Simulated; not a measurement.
Changing the doping N: MOS capacitor with interface traps: C-V stretch-out, conductance peak and subthreshold swing. Computed by a small Python program. Command: `OMP_NUM_THREADS=1 python calculate.py 3000910 3000911 out.jsonl mostraps sweep`. One thread of a shared host (Intel(R) Xeon(R) Processor @ 2.30GHz), about 0.01 s of CPU time with the checks.

Energies at the interface are counted from the valence band. psi > 0 means bending towards depletion, so the surface potential is -psi. Boltzmann statistics, full ionisation, no quantum confinement. Traps are neutral when filled up to E_n, with a sharp (zero-temperature) occupation.

Inputs (values chosen for the exercise, modelled on 4H-SiC, with an insulator like Al2O3): gap E_g = 3.2 eV; electron mass m_e = 0.386 m_0; valleys M_c = 3; hole mass m_h = 1.94 m_0; dielectric constant eps_s = 9.77; insulator constant eps_ox = 8.83; insulator thickness t_ox = 8.7 nm; work-function difference phi_ms = -0.32 V; fixed charge N_f = 1.5e+10 cm^-2; trap density D_0 = 9.5e+11 cm^-2 eV^-1; neutrality level E_n = 1.66 eV; band bending towards depletion psi = 0.28 V; temperature T = 200 K; peak density D_1 = 1.1e+13 cm^-2 eV^-1; peak width w = 0.12 eV; peak position E_p = 2.17 eV.

Substrate: n-type. Trap spectrum: flat plus a Gaussian peak.

Constants: m_0 = 9.1093837015e-31 kg; k_B = 1.380649e-23 J/K; h = 6.62607015e-34 J s; k_B = 8.617333262e-05 eV/K; eps_0 = 8.8541878128e-12 F/m; e = 1.602176634e-19 C.

Method:
- N_c = 2 M_c (2 pi m_e k_B T/h^2)^(3/2) and N_v = 2 (2 pi m_h k_B T/h^2)^(3/2), masses in units of m_0.
- n_i = sqrt(N_c N_v) exp(-E_g/2 k_B T); E_F = E_g - k_B T ln(N_c/N); phi_B = (k_B T/e) ln(N/n_i); L_D = sqrt(eps_s eps_0 k_B T/(e^2 N)); C_ox = eps_ox eps_0/t_ox.
- With u = psi/k_B T and r = (n_i/N)^2: F = sqrt(exp(-u) + u - 1 + r (exp(u) - u - 1)); Q_s = +sign(u) sqrt(2) eps_s eps_0 (k_B T/e) F/L_D; C_s = (eps_s eps_0/(sqrt(2) L_D)) |1 - exp(-u) + r (exp(u) - 1)|/F; at high frequency, below strong inversion, the terms in r are dropped.
- D(E) = D_0 + D_1 exp(-(E - E_p)^2/2 w^2).
- E_F at the interface is E_s = E_F - psi; Q_it = -e int from E_n to E_s of D(E) dE; C_it = e D(E_s) (per volt); V_G = phi_ms - psi - (Q_s + Q_it + e N_f)/C_ox.
- C_LF = [1/C_ox + 1/(C_s + C_it)]^-1; C_HF = [1/C_ox + 1/C_s(HF)]^-1; high-low estimate D = [(1/C_LF - 1/C_ox)^-1 - (1/C_HF - 1/C_ox)^-1]/e; stretch-out |dV_G/d psi| = 1 + (C_s + C_it)/C_ox; swing factor at this bending (the subthreshold swing when psi lies between phi_B and 2 phi_B) S = ln(10) (k_B T/e)(1 + (C_s(HF) + C_it)/C_ox).

One run for each value:
```
doping N (cm^-3)  swing factor S (mV/decade)  C_HF (microF/cm^2)  gate voltage V_G (V)  Debye length L_D (nm)
1.00e+14                              46.634             0.00511               0.16408                 305.05
4.00e+14                              46.860             0.01015               0.16512                 152.52
2.00e+15                              47.420             0.02239               0.16239                  68.21
8.00e+15                              48.434             0.04370               0.15301                  34.11
4.00e+16                              50.941             0.09217               0.12451                  15.25
2.00e+17                              56.548             0.18292               0.05496                   6.82
7.00e+17                              65.380             0.29068              -0.05834                   3.65
```

Over the rows, swing factor S (mV/decade) rises from 46.6 to 65.4 (exponent d ln y / d ln x 0.0035 between the first rows and 0.12 between the last); C_HF (microF/cm^2) rises from 0.00511 to 0.291 (exponent d ln y / d ln x 0.50 between the first rows and 0.37 between the last); gate voltage V_G (V) goes from 0.164 through a maximum among these rows, 0.165 at 4.00e14, to -0.0583.  Left out: 3.00e18 (the substrate is degenerate or intrinsic).

Caution (all rows): traps deeper than about 24 k_B T and minority carriers reach equilibrium slowly or not at all, so the charges here are limits for very slow sweeps. Caution (rows 7.00e17): the bulk E_F lies within 3 k_B T of the majority band, where the dopants may be only partly ionised.

Extremes, crossings and ranges named in words are read from the listed rows.
